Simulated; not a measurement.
Inside a calculation. Model: sublimation growth of silicon carbide: vapour species, transport through an inert gas, growth rate and heat balance. Computed by a small Python program that keeps every step. Command: `OMP_NUM_THREADS=1 python calculate.py 3120699 3120700 out.jsonl pvt walk`. One thread of a shared host (Intel(R) Xeon(R) Processor @ 2.30GHz), about 0.01 s of CPU time with the checks. Intermediate numbers are printed to about 7 digits and carried at full precision; extremes and crossings named in words are read from the listed rows.

One-dimensional transport from source to seed; both surfaces are in equilibrium with SiC and carbon. Silicon is in excess in the vapour, so the carbon flux sets the growth. Molar volume of SiC 12.47 cm^3/mol; masses 28.09, 68.18 and 52.11 g/mol for Si, Si2C and SiC2.

Inputs (values chosen for the exercise, of the order of those over SiC in contact with graphite):
```
quantity                             value      unit
A(Si)                                12.81         -
B(Si)                                27490         K
A(Si2C)                              14.92         -
B(Si2C)                              34150         K
A(SiC2)                              15.06         -
B(SiC2)                              34100         K
seed temperature T                    2280         K
source less seed temperature            99         K
gap L                                 0.78        cm
inert gas pressure p                   390        Pa
diffusivity at 273 K and 1e5 Pa      0.094    cm^2/s
temperature exponent of D             1.62         -
sticking coefficient alpha               1         -
thermal conductivity of the crystal   0.21  W/(cm K)
heat released per mole of SiC          601    kJ/mol
boule length                           1.3        cm
```

Constants: k_B = 1.380649e-23 J/K; u = 1.6605390666e-27 kg; N_A = 6.02214076e+23 1/mol.

## Vapour at seed and source

log10(p_i/Pa) = A_i - B_i/T. Si/C = (p_Si + 2 p_Si2C + p_SiC2)/(p_Si2C + 2 p_SiC2); the carbon carried is p_Si2C + 2 p_SiC2.

pressures at the seed (Pa): Si 5.662164, Si2C 0.874842, SiC2 1.270164

pressures at the source (Pa): Si 17.97731, Si2C 3.67476, SiC2 5.32410

Si/C in the vapour at the seed = 2.542191

total at the source = 26.97617 Pa

ratio of carbon carried, source over seed = 4.193925

Si is the main species at the seed.

## Transport and growth rate

D = D0 (T_m/273)^n (1e5/p) at the mean temperature T_m. Flux of species i: J_i = (p_source - p_seed)/(R_d + R_i), R_d = k_B T_m L/D, R_i = 2 sqrt(2 pi m_i k_B T_m)/alpha for the two surfaces. Growth rate = (J_Si2C + 2 J_SiC2) V_m/N_A. Excess silicon = (J_Si + 2 J_Si2C + J_SiC2)/(J_Si2C + 2 J_SiC2) - 1.

D = 777.0435 cm^2/s

R_d/R_i for SiC2 = 12.20723

fluxes (1/(cm^2 s)): Si 3.598148e+17, Si2C 7.929595e+16, SiC2 1.160612e+17

growth rate = 0.2321466 mm/h

excess silicon per SiC grown = 1.037349

time for the boule at this rate = 55.99909 h

Diffusion through the gas limits the rate. These fluxes carry 1.0 silicon atoms per SiC beyond what growth needs; they must escape or react with the walls, and the source is left rich in carbon.

## Self-heating of the growth face

The heat of growth q = rate x heat/V_m must flow back through the boule and raises its face by q h/k. With the back of the boule held at T, the face sits at T + x where x = q(T + x, dT - x) h/k; other heat flows are left out.

heat of growth at the first rate = 0.3107906 W/cm^2

rise of the face x = 1.906765 K

rate with self-heating = 0.2300740 mm/h

loss of rate = 0.8928224 %

## Pressure as the throttle

The formulas are those given above.

Against the inert gas pressure:
```
p (Pa)    D (cm^2/s)  R_d/R_i for SiC2   rate (mm/h)
10      3.030470e+04      3.130060e-01  2.282239e+00
30      1.010157e+04      9.390179e-01  1.557497e+00
100     3.030470e+03      3.130060e+00  7.379931e-01
300     1.010157e+03      9.390179e+00  2.948689e-01
1000    3.030470e+02      3.130060e+01  9.507622e-02
3000    1.010157e+02      9.390179e+01  3.238425e-02
10000   3.030470e+01      3.130060e+02  9.790120e-03
30000   1.010157e+01      9.390179e+02  3.270573e-03
80000   3.788087e+00      2.504048e+03  1.227311e-03
```

The exponent d ln(rate)/d ln p is -0.35 between the first rows and -1.00 between the last; R_d equals R_i at p = 32 Pa. At 8e4 Pa the rate is 0.013 of that at 1000 Pa, which is why a high pressure can hold growth back during heat-up. Rows with p below a few times 27 Pa, the vapour pressure of the source, are outside the dilute model.

Checks made by the program: small-dT limit of the rate against the derivative of the pressures (relative difference 7e-06).
